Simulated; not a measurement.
MOS capacitor with interface traps: C-V stretch-out, conductance peak and subthreshold swing. Changing the band bending towards depletion psi. Computed by a small Python program. Command: `OMP_NUM_THREADS=1 python calculate.py 3006058 3006059 out.jsonl mostraps sweep`. One thread of a shared host (Intel(R) Xeon(R) Processor @ 2.30GHz), about 0.01 s of CPU time with the checks.

Energies at the interface are counted from the valence band. psi > 0 means bending towards depletion, so the surface potential is -psi. Boltzmann statistics, full ionisation, no quantum confinement. Traps are neutral when filled up to E_n, with a sharp (zero-temperature) occupation.

Inputs (values chosen for the exercise, modelled on beta-Ga2O3, with an insulator like Al2O3):

| quantity | value | unit |
|---|---|---|
| gap E_g | 4.85 | eV |
| electron mass m_e | 0.278 | m_0 |
| valleys M_c | 1 | - |
| hole mass m_h | 3.09 | m_0 |
| dielectric constant eps_s | 10.5 | - |
| doping N | 2.7e+16 | cm^-3 |
| insulator constant eps_ox | 9.07 | - |
| insulator thickness t_ox | 12 | nm |
| work-function difference phi_ms | -0.028 | V |
| fixed charge N_f | 7.1e+11 | cm^-2 |
| trap density D_0 | 6.5e+10 | cm^-2 eV^-1 |
| neutrality level E_n | 2.41 | eV |
| capture cross-section sigma | 6e-16 | cm^2 |
| temperature T | 300 | K |
| peak density D_1 | 1.4e+11 | cm^-2 eV^-1 |
| peak width w | 0.13 | eV |
| peak position E_p | 2.78 | eV |

Substrate: n-type. Trap spectrum: flat plus a Gaussian peak.

Constants: m_0 = 9.1093837015e-31 kg; k_B = 1.380649e-23 J/K; h = 6.62607015e-34 J s; k_B = 8.617333262e-05 eV/K; eps_0 = 8.8541878128e-12 F/m; e = 1.602176634e-19 C.

Method:
- N_c = 2 M_c (2 pi m_e k_B T/h^2)^(3/2) and N_v = 2 (2 pi m_h k_B T/h^2)^(3/2), masses in units of m_0.
- n_i = sqrt(N_c N_v) exp(-E_g/2 k_B T); E_F = E_g - k_B T ln(N_c/N); phi_B = (k_B T/e) ln(N/n_i); L_D = sqrt(eps_s eps_0 k_B T/(e^2 N)); C_ox = eps_ox eps_0/t_ox.
- With u = psi/k_B T and r = (n_i/N)^2: F = sqrt(exp(-u) + u - 1 + r (exp(u) - u - 1)); Q_s = +sign(u) sqrt(2) eps_s eps_0 (k_B T/e) F/L_D; C_s = (eps_s eps_0/(sqrt(2) L_D)) |1 - exp(-u) + r (exp(u) - 1)|/F; at high frequency, below strong inversion, the terms in r are dropped.
- D(E) = D_0 + D_1 exp(-(E - E_p)^2/2 w^2).
- E_F at the interface is E_s = E_F - psi; Q_it = -e int from E_n to E_s of D(E) dE; C_it = e D(E_s) (per volt); V_G = phi_ms - psi - (Q_s + Q_it + e N_f)/C_ox.
- C_LF = [1/C_ox + 1/(C_s + C_it)]^-1; C_HF = [1/C_ox + 1/C_s(HF)]^-1; high-low estimate D = [(1/C_LF - 1/C_ox)^-1 - (1/C_HF - 1/C_ox)^-1]/e; stretch-out |dV_G/d psi| = 1 + (C_s + C_it)/C_ox; swing factor at this bending (the subthreshold swing when psi lies between phi_B and 2 phi_B) S = ln(10) (k_B T/e)(1 + (C_s(HF) + C_it)/C_ox).
- v = sqrt(3 k_B T/m) with the majority mass; surface density n_s = N exp(-psi/k_B T); tau = 1/(sigma v n_s); for a continuum of levels G_p/omega = C_it ln(1 + omega^2 tau^2)/(2 omega tau), which peaks at omega tau = 1.98, the frequency 1.98/(2 pi tau); potential fluctuations are left out.

One run for each value:

| band bending towards depletion psi (V) | peak frequency (Hz) | C_HF (microF/cm^2) | high-low estimate of D (cm^-2 eV^-1) | D(E_s) (cm^-2 eV^-1) | gate voltage V_G (V) |
|---|---|---|---|---|---|
| 0.06 | 1.1103e+07 | 0.16050 | 6.50e+10 | 6.50e+10 | -0.2377 |
| 0.16 | 2.3201e+05 | 0.10330 | 6.50e+10 | 6.50e+10 | -0.3627 |
| 0.26 | 4.8483e+03 | 0.08140 | 6.50e+10 | 6.50e+10 | -0.4800 |
| 0.36 | 1.0131e+02 | 0.06952 | 6.50e+10 | 6.50e+10 | -0.5942 |
| 0.46 | 2.1171e+00 | 0.06177 | 6.50e+10 | 6.50e+10 | -0.7065 |
| 0.56 | 4.4240e-02 | 0.05620 | 6.50e+10 | 6.50e+10 | -0.8177 |
| 0.67 | 6.2790e-04 | 0.05157 | 6.50e+10 | 6.50e+10 | -0.9391 |
| 0.77 | 1.3121e-05 | 0.04824 | 6.50e+10 | 6.50e+10 | -1.0487 |
| 0.87 | 2.7418e-07 | 0.04549 | 6.50e+10 | 6.50e+10 | -1.1578 |

Describe and explain the trends.

Over the rows, peak frequency (Hz) falls from 1.11e7 to 2.74e-7 (exponent d ln y / d ln x -3.9 between the first rows and -32 between the last); C_HF (microF/cm^2) falls from 0.160 to 0.0455 (exponent d ln y / d ln x -0.45 between the first rows and -0.48 between the last); high-low estimate of D (cm^-2 eV^-1) does not change. The peak frequency falls by a decade for every 60 mV of bending, so a window of four decades probes about 0.24 eV of the gap at this temperature.

Caution (all rows): traps deeper than about 24 k_B T and minority carriers reach equilibrium slowly or not at all, so the charges here are limits for very slow sweeps.

Extremes, crossings and ranges named in words are read from the listed rows.
